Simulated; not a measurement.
Changing the source less seed temperature: sublimation growth of silicon carbide: vapour species, transport through an inert gas, growth rate and heat balance. Computed by a small Python program. Command: `OMP_NUM_THREADS=1 python calculate.py 3120435 3120436 out.jsonl pvt sweep`. One thread of a shared host (Intel(R) Xeon(R) Processor @ 2.30GHz), about 0.01 s of CPU time with the checks.

One-dimensional transport from source to seed; both surfaces are in equilibrium with SiC and carbon. Silicon is in excess in the vapour, so the carbon flux sets the growth. Molar volume of SiC 12.47 cm^3/mol; masses 28.09, 68.18 and 52.11 g/mol for Si, Si2C and SiC2.

Inputs (values chosen for the exercise, of the order of those over SiC in contact with graphite): A(Si) = 12.81; B(Si) = 27480 K; A(Si2C) = 14.88; B(Si2C) = 34170 K; A(SiC2) = 15.1; B(SiC2) = 34060 K; seed temperature T = 2570 K; gap L = 3 cm; inert gas pressure p = 5200 Pa; diffusivity at 273 K and 1e5 Pa = 0.16 cm^2/s; temperature exponent of D = 1.83; sticking coefficient alpha = 1; thermal conductivity of the crystal = 0.26 W/(cm K); heat released per mole of SiC = 581 kJ/mol; boule length = 3.2 cm.

Constants: k_B = 1.380649e-23 J/K; u = 1.6605390666e-27 kg; N_A = 6.02214076e+23 1/mol.

Method:
- log10(p_i/Pa) = A_i - B_i/T.
- Si/C = (p_Si + 2 p_Si2C + p_SiC2)/(p_Si2C + 2 p_SiC2); the carbon carried is p_Si2C + 2 p_SiC2.
- D = D0 (T_m/273)^n (1e5/p) at the mean temperature T_m. Flux of species i: J_i = (p_source - p_seed)/(R_d + R_i), R_d = k_B T_m L/D, R_i = 2 sqrt(2 pi m_i k_B T_m)/alpha for the two surfaces. Growth rate = (J_Si2C + 2 J_SiC2) V_m/N_A.
- Excess silicon = (J_Si + 2 J_Si2C + J_SiC2)/(J_Si2C + 2 J_SiC2) - 1.
- The heat of growth q = rate x heat/V_m must flow back through the boule and raises its face by q h/k. With the back of the boule held at T, the face sits at T + x where x = q(T + x, dT - x) h/k; other heat flows are left out.

One run for each value; columns: (1) source less seed temperature (K); (2) growth rate (mm/h); (3) rate with self-heating (mm/h); (4) ratio of carbon carried, source over seed:
```
(1)      (2)    (3)    (4)
5.0    0.014  0.014   1.06
8.7    0.025  0.024   1.11
15.0   0.045  0.043   1.19
27.0   0.087  0.084   1.37
47.0   0.171  0.164   1.73
82.0   0.370  0.354   2.57
140.0  0.913  0.872   4.84
250.0  3.380  3.208  14.99
```

What does the table show, and why?

Over the rows, growth rate (mm/h) rises from 0.0142 to 3.38 (exponent d ln y / d ln x 1.0 between the first rows and 2.3 between the last); rate with self-heating (mm/h) rises from 0.0136 to 3.21 (exponent d ln y / d ln x 1.0 between the first rows and 2.2 between the last); ratio of carbon carried, source over seed rises from 1.06 to 15.0 (exponent d ln y / d ln x 0.079 between the first rows and 1.9 between the last). At the low end the exponent of growth rate is 1.04, close to 1: a small driving force.

Caution (rows 250): the vapour is not dilute in the inert gas, so convective (Stefan) flow, left out here, raises the flux. Caution (rows 250): rates of several mm/h are above those at which good crystals are usually grown; heat removal and polytype stability then limit.
